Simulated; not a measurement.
# Worked calculation: p-channel MOS with a buried SiGe layer: buried and surface channels

Numbers from a small program (`OMP_NUM_THREADS=1 python calculate.py 2042017 2042018 out.jsonl`; about 0.02 s on one thread of a shared Intel Xeon 2.30GHz). Printed values are rounded.

Gate, insulator, undoped silicon cap (tc), undoped SiGe layer (tw), n-type body with full ionisation. One permittivity for all semiconductor layers. u is the upward band bending at the top of the SiGe layer, where the buried holes p2 sit as a sheet; the surface holes p1 sit at the insulator. Each sheet is one two-dimensional band: p = D Vt ln(1 + exp(eta)), D = m m0 q/(pi hbar^2). E0 = Eg - Vt ln(Nc/Nd) is the height of the Fermi level above the valence edge in the neutral body. Cox = eps0 eox/tox.

Parameters, values chosen for the exercise; band and dielectric values close to those of silicon:
- T = 300 K (temperature)
- Eg = 1.1 eV (band gap)
- eps_r = 11.9 (relative permittivity)
- Nc = 2.85e19 cm^-3 (conduction-band density of states at T)
- eox = 3.9 (relative permittivity of the gate insulator (close to silicon dioxide))
- tox = 2.2 nm (insulator thickness)
- Nd = 5.7e17 cm^-3 (donor density of the body below the channel)
- Vfb = 0.31 V (flat-band voltage)
- x = 0.59 (germanium fraction of the buried layer)
- kv = 0.83 eV (valence-band offset per unit of x)
- tc = 2.4 nm (silicon cap thickness)
- tw = 8.9 nm (thickness of the SiGe layer)
- m1 = 0.47 m0 (density-of-states mass of holes at the surface)
- m2 = 0.27 m0 (density-of-states mass of holes in the SiGe)
- u1 = 59 cm^2/(V s) (hole mobility at the surface)
- u2 = 150 cm^2/(V s) (hole mobility in the SiGe)
- Eq = 0.02 eV (quantisation energy, taken equal in both channels)
- Vg = -0.72 V (gate voltage)

Constants: q = 1.602176634e-19 C, kB = 1.380649e-23 J/K, hbar = 1.054571817e-34 J s, m0 = 9.1093837015e-31 kg, Vt = kB T/q, eps0 = 8.8541878128e-14 F/cm where lengths are in cm. Results are converted to the units shown.

Range of the model: Fixed quantisation energies and sheet charges are rough: real levels rise with the field, and thin caps let the two channels merge.

## Starting value

u = 0.51 V.

u at the start = 0.51 V

## Iteration 1: new u

Depletion below the SiGe: u - Vt = q Nd W^2/(2 eps0 eps_r) + q Nd W tw/(eps0 eps_r); N_dep = Nd W; eta2 = (u + kv x - Eq - E0)/Vt; us = u + q (N_dep + p2) tc/(eps0 eps_r); eta1 = (us - Eq - E0)/Vt; Vg = Vfb - us - q (N_dep + p1 + p2)/Cox. Newton step u(new) = u - (Vg(u) - Vg)/s, s = dVg/du by central differences over 1e-6 V.

W = 25.68870 nm
N_dep = 1.464256e12 cm^-2
p2 = 1.136111e12 cm^-2
us = 0.6048988 V
p1 = 5.638182e5 cm^-2
Vg(u) = -0.5603314 V
s = -6.306923
u after iteration 1 = 0.5353164 V

## Iteration 2: new u

As before.

W = 26.52309 nm
N_dep = 1.511816e12 cm^-2
p2 = 2.388467e12 cm^-2
us = 0.6776548 V
p1 = 9.405601e6 cm^-2
Vg(u) = -0.7657775 V
s = -9.996976
u after iteration 2 = 0.5307373 V

## Iteration 3: new u

As before.

W = 26.37364 nm
N_dep = 1.503297e12 cm^-2
p2 = 2.111000e12 cm^-2
us = 0.6626388 V
p1 = 5.261729e6 cm^-2
Vg(u) = -0.7215690 V
s = -9.310211
u after iteration 3 = 0.5305687 V

## Course of the iteration

Stop when the step is below 1e-10 V, or after 40 iterations.

Course of the iteration:
```
iteration  u before the step (V)   step (V)
1                           0.51     0.0253
2                      0.5353164   -4.58e-3
3                      0.5307373   -1.69e-4
4                      0.5305687   -2.31e-7
5                      0.5305685  -4.32e-13
```

Converged in 5 iterations.

## Hole sheets and mean mobility

converged u = 0.5305685 V

Depletion below the SiGe: u - Vt = q Nd W^2/(2 eps0 eps_r) + q Nd W tw/(eps0 eps_r); N_dep = Nd W; eta2 = (u + kv x - Eq - E0)/Vt; us = u + q (N_dep + p2) tc/(eps0 eps_r); eta1 = (us - Eq - E0)/Vt; Vg = Vfb - us - q (N_dep + p1 + p2)/Cox. Share p2/(p1 + p2); mean mobility (u1 p1 + u2 p2)/(p1 + p2); field in the cap q (N_dep + p2)/(eps0 eps_r).

p2 = 2.101210e12 cm^-2
p1 = 5.153457e6 cm^-2
share in the SiGe = 99.99975 %
mean mobility = 149.9998 cm^2/(V s)
field in the cap = 0.5480531 MV/cm
drop across the cap = 0.1315327 V

The drop across the cap is 0.269 of the offset kv x = 0.490 eV, so the surface is the shallower well for holes.
